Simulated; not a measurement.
Six-band Luttinger-Kohn model with strain, step by step. Values are carried at full precision from step to step, so a last printed digit may differ when a step is redone from the rounded ones.

Constants: hbar^2/2m0 = 3.80998211 eV angstrom^2.

Inputs chosen for the exercise (near those of GaAs; shifted at random, so the results belong to these values and not to a real crystal):
```
symbol  value              unit        meaning
C11     120                GPa
C12     57                 GPa
C44     62.4               GPa
load    uniaxial [001]                 kind of stress
X       -1.5               GPa         stress
Dso     0.357              eV          spin-orbit splitting
g1      6.96                           Luttinger gamma1
g2      2.06                           gamma2
g3      2.93                           gamma3
av      1.16               eV          valence hydrostatic potential
b       -1.93              eV          tetragonal shear potential
d       -4.89              eV          trigonal shear potential
k       (-0.016, 0.04, 0)  1/angstrom  wave vector
kmax    0.08               1/angstrom  end of the path
```

## Strain from a uniaxial [001] stress

s11 = (C11 + C12)/((C11 - C12)(C11 + 2 C12)), s12 = -C12/((C11 - C12)(C11 + 2 C12)), s44 = 1/C44; exx = s11 sxx + s12 (syy + szz) and cyclic, exy = s44 sxy/2; tension is positive. A uniaxial stress X along the unit vector n is s_ij = X n_i n_j.

s11, s12, s44 (1/TPa): 12.0065  -3.8665  16.0256

strain tensor:
```
          x         y          z
x  0.005800  0.000000   0.000000
y  0.000000  0.005800   0.000000
z  0.000000  0.000000  -0.018010
```

The volume changes by -0.641 %; there is no shear in the cubic axes, so d does not enter.

## The terms P, Q, R, S at one k

P = c g1 k^2 - av tr(e); Q = c g2 (kx^2 + ky^2 - 2 kz^2) - (b/2)(exx + eyy - 2 ezz); R = c sqrt3 [-g2 (kx^2 - ky^2) + 2i g3 kx ky] + (sqrt3/2) b (exx - eyy) - i d exy; S = 2 c sqrt3 g3 (kx - i ky) kz - d (exz - i eyz); c = hbar^2/2m0, e the strain tensor (not engineering shear).

Form the four terms.

Terms (eV):
```
term            from k  from strain
P              0.04922      0.00744
Q              0.01457      0.04595
R     0.01827-0.02475i      0.00000
S              0.00000      0.00000
```

## The Hamiltonian

Six-band Luttinger-Kohn model in the basis |3/2,3/2>, |3/2,1/2>, |3/2,-1/2>, |3/2,-3/2>, |1/2,1/2>, |1/2,-1/2>, electron energies, zero at the top of the unstrained valence band. H = -[rows: (P+Q, -S, R, 0, -S/r2, r2 R); (-S*, P-Q, 0, R, -r2 Q, r32 S); (R*, 0, P-Q, S, r32 S*, r2 Q); (0, R*, S*, P+Q, -r2 R*, -S*/r2); (-S*/r2, -r2 Q, r32 S, -r2 R, P+Dso, 0); (r2 R*, r32 S*, r2 Q, -S/r2, 0, P+Dso)], r2 = sqrt(2), r32 = sqrt(3/2). Levels are twofold.

Each term is the sum of its two parts.

H(k) (eV), lower triangle (Hermitian):
```
                  3/2,3/2          3/2,1/2  3/2,-1/2        3/2,-3/2  1/2,1/2  1/2,-1/2
3/2,3/2           -0.1172
3/2,1/2                 0           0.0039
3/2,-1/2  -0.0183-0.0247i                0    0.0039
3/2,-3/2                0  -0.0183-0.0247i         0         -0.1172
1/2,1/2                 0           0.0856         0  0.0258-0.0350i  -0.4137
1/2,-1/2  -0.0258-0.0350i                0   -0.0856               0        0   -0.4137
```

## Levels and their make-up

Diagonalise H. The weights add +m and -m and are averaged over each pair; m is taken along z.

levels from the top, each twofold (eV): 0.0242  -0.1133  -0.4379

weights:
```
               top  second  third
|3/2,+-3/2>  0.025   0.952  0.023
|3/2,+-1/2>  0.945   0.016  0.039
|1/2,+-1/2>  0.030   0.031  0.938
```

The top pair is 94 % |3/2,+-1/2>, the second pair is 95 % |3/2,+-3/2> and the third pair is 94 % |1/2,+-1/2>.

## Band edges at k = 0
Diagonalise H at k = 0. The weights add +m and -m (m along z) and are averaged over each pair.

edges from the top (eV): 0.0487  -0.0534  -0.3747

weights at k = 0:
```
               top  second  third
|3/2,+-3/2>  0.000   1.000  0.000
|3/2,+-1/2>  0.976   0.000  0.024
|1/2,+-1/2>  0.024   0.000  0.976
```

The stress splits the top two pairs by 102.1 meV, 3.95 times kT at 300 K (25.85 meV); the third lies 423.4 meV below the top, against Dso = 357 meV without stress.

## The edges in closed form

With R = S = 0: P = -av tr(e), Q = -(b/2)(exx + eyy - 2 ezz), W = sqrt(Dso^2 + 2 Dso Q + 9 Q^2); E(HH) = -P - Q, E(LH) and E(SO) = -P + (Q - Dso +/- W)/2. Without the coupling to the split-off band E(LH) = -P + Q.

P = 0.00744 eV
Q = 0.04595 eV
W = 0.42340 eV

E(HH), E(LH), E(SO) (eV): -0.0534  0.0487  -0.3747

E(LH) without the coupling = 0.0385 eV

The light-hole edge is on top. The coupling raises the light-hole edge by 10.2 meV; to lowest order it is 2 Q^2/Dso = 11.8 meV, with |Q|/Dso = 0.13.

## Polarisation of the edge transitions

In the basis X, Y, Z times spin, H(k = 0) has -Dso/3 + l exx + m (eyy + ezz) on the diagonal (cyclic) and n exy off it, l = av + 2 b, m = av - b, n = sqrt(3) d. Spin-orbit term (Dso/3) L.sigma on X, Y, Z with (L_k)_ij = -i epsilon_kij: <X+|H|Y+> = -i Dso/3, <X+|H|Z-> = Dso/3, <Y+|H|Z-> = -i Dso/3, <Z+|H|X-> = -Dso/3, <Z+|H|Y-> = i Dso/3, <X-|H|Y-> = i Dso/3, and their conjugates; + and - are the spin along z. The strength of a transition to an s-like conduction level for light polarised along the unit vector u is the weight of the orbital ux X + uy Y + uz Z in the valence state, summed over spin and averaged over the pair.

strain block of X, Y, Z (eV), lower triangle:
```
          X         Y        Z
X  -0.05339
Y         0  -0.05339
Z         0         0  0.08447
```

Relative strengths:
```
polarisation    top  second  third
[100]         0.098   0.500  0.402
[010]         0.098   0.500  0.402
[001]         0.803   0.000  0.197
[110]         0.098   0.500  0.402
[1-10]        0.098   0.500  0.402
[111]         0.333   0.333  0.333
```

The top pair is strongest for light along [001] (0.803) and weakest along [100], [010], [110] and [1-10] (0.098); without strain every direction has 1/3 on average over the fourfold top. For each polarisation the three pairs add up to 1.

## Hole masses at the edges

Curvature at k = 0: m/m0 = -2 c h^2/(E(h u) + E(-h u) - 2 E(0)) with h = 0.0002 1/angstrom along the unit vector u.

Hole masses (m0):
```
direction    top  second  third
[110]      0.247   0.111  0.128
[1-10]     0.247   0.111  0.128
[100]      0.247   0.111  0.128
[001]      0.078   0.352  0.190
```

Of the directions listed, the top pair is lightest along [001] (0.078) and heaviest along [110], [1-10] and [100] (0.247). These masses hold only for hole energies well below the splitting of 102 meV.

## Bands along [110] and [001]

Six points from 0 to kmax in each direction.

Levels (eV):
```
direction  |k| (1/angstrom)      top   second    third  top, no stress  second, no stress
[110]                 0.000   0.0487  -0.0534  -0.3747          0.0000             0.0000
[110]                 0.016   0.0449  -0.0621  -0.3825         -0.0014            -0.0120
[110]                 0.032   0.0349  -0.0873  -0.4083         -0.0057            -0.0459
[110]                 0.048   0.0209  -0.1239  -0.4596         -0.0125            -0.0955
[110]                 0.064   0.0041  -0.1631  -0.5462         -0.0214            -0.1504
[110]                 0.080  -0.0149  -0.1983  -0.6752         -0.0321            -0.2012
[001]                 0.000   0.0487  -0.0534  -0.3747          0.0000             0.0000
[001]                 0.016   0.0363  -0.0562  -0.3799         -0.0028            -0.0107
[001]                 0.032  -0.0002  -0.0645  -0.3962         -0.0111            -0.0417
[001]                 0.048  -0.0582  -0.0783  -0.4261         -0.0249            -0.0893
[001]                 0.064  -0.0977  -0.1324  -0.4750         -0.0443            -0.1470
[001]                 0.080  -0.1226  -0.2131  -0.5527         -0.0693            -0.2070
```

## Checks

- Levels against the same model in the basis X, Y, Z times spin: they agree to 1e-10 or better.
- Closed-form edges against the diagonalisation: they agree to 1e-10 or better.

A small program; command `OMP_NUM_THREADS=1 python calculate.py 1050642 1050643 out.jsonl`; about 0.05 s on one thread of a shared Intel(R) Xeon(R) Processor @ 2.30GHz.
